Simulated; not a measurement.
Monte Carlo simulation of one carrier in a uniform electric field: one step, computed by a small program.

The force e F acts along +z. Flights end at the constant total rate Gamma; the part of Gamma that the real rates do not fill is self-scattering, which leaves k unchanged. One valley, no impurities and no intervalley scattering.

Task: Flight 1. Parabolic band: E = hbar^2 k^2/(2 m), speed v = hbar k/m, states per spin, volume and energy g(E) = m k/(2 pi^2 hbar^2). Masses are multiplied by m_0 and all formulas are in SI units. Flight: t = -ln(r1)/Gamma; k_z grows by e F t/hbar; E follows from the band; dz = (E_end - E_start)/(e F). Use row 1 of the random numbers.

Inputs (values chosen for the exercise, modelled on ZnO): effective mass m = 0.278 m_0; lattice temperature T = 350 K; electric field F = 5.4 kV/cm.

Crystal: polar. Band: parabolic.

starting wave vector (1/nm): -0.21  0.12  0.22

Random numbers (0.02 to 0.98, from up to 60 sets tried for early real events), one row a flight:
```
       r1      r2      r3      r4
1  0.7470  0.0586  0.6638  0.9170
2  0.5638  0.1992  0.4229  0.0403
3  0.5210  0.8829  0.4607  0.7257
4  0.3114  0.5917  0.8980  0.6973
5  0.4515  0.2341  0.7126  0.7848
6  0.4254  0.1206  0.3492  0.2093
7  0.4275  0.8551  0.4614  0.2086
```

Gamma = 200.0624 1e12/s

Constants: e = 1.602176634e-19 C; hbar = 1.054571817e-34 J s; m_0 = 9.1093837015e-31 kg.

Give: flight time t; k at the end of the flight; energy at the end; displacement dz.

Result:

flight time t = 1.4580 fs

k at the end of the flight (1/nm): -0.21000  0.12000  0.22120

energy at the end = 14.723 meV

displacement dz = 0.13394 nm

The run behind this took 2.3 s (wall time) on one thread of Intel Xeon at 2.3 GHz. The host was shared with other jobs, which can slow a run.
